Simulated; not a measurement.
## Charge stability of a double quantum dot, constant-interaction model with a charge sensor: from two dots to one

Capacitance matrix C = [[C1, -Cm], [-Cm, C2]], C1 = G1 + X1 + Cm + L1, C2 = G2 + X2 + Cm + L2. Gate charges n1 = (G1 V1 + X1 V2)/q, n2 = (X2 V1 + G2 V2)/q. The state (N1, N2) has U = (1/2) d^T E d with d = (N1 - n1, N2 - n2) and E = q^2 C^(-1). Leads at 0 V; no tunnel coupling, spin or level spacing. The sensor reads s1 <N1> + s2 <N2>.

The states (0,0), (1,0), (0,1) meet where E n = (EC1/2, EC2/2), and (1,1), (1,0), (0,1) where E n = (EC1/2 + ECm, EC2/2 + ECm); the gate voltages follow from n.

Inputs (values chosen for the exercise):

| symbol | value | unit | meaning |
|---|---|---|---|
| G1 | 4.6 | aF | gate 1 to dot 1 |
| G2 | 5.4 | aF | gate 2 to dot 2 |
| X1 | 1.4 | aF | gate 2 to dot 1 |
| X2 | 1.3 | aF | gate 1 to dot 2 |
| L1 | 30 | aF | dot 1 to leads and ground |
| L2 | 29 | aF | dot 2 to leads and ground |

Constants: q = 1.602176634e-19 C. Results are converted to the units shown.

Result of one run:
```
EC1 (meV)	ECm (meV)	ECm/EC1	separation of the triple points in n1 + n2
3.937	0.5173	0.1314	0.2315
```

Which between the dots Cm gave this result: 2.1, 5.4, 38 or 260 aF?

Cm = 5.4 aF.

The whole series:
```
Cm (aF)	EC1 (meV)	ECm (meV)	ECm/EC1	separation of the triple points in n1 + n2
0.3	4.414	0.03678	0.008333	0.01646
0.78	4.358	0.09318	0.02138	0.04170
2.1	4.218	0.2343	0.05556	0.1049
5.4	3.937	0.5173	0.1314	0.2315
14	3.479	0.9799	0.2817	0.4385
38	2.945	1.518	0.5156	0.6795
100	2.571	1.895	0.7369	0.8480
260	2.377	2.090	0.8793	0.9355
```

ECm/EC1 rises from 0.00833 to 0.879 (it equals Cm/C2), and the separation rises from 0.0165 to 0.936. Zero means a square lattice of independent dots; 1 means parallel lines one electron apart, as for a single large dot. EC1 falls from 4.41 to 2.38 meV.

A small program, about 0.01 s, one thread, Intel Xeon 2.30GHz (shared host): `OMP_NUM_THREADS=1 python calculate.py 2470010 2470011 out.jsonl`
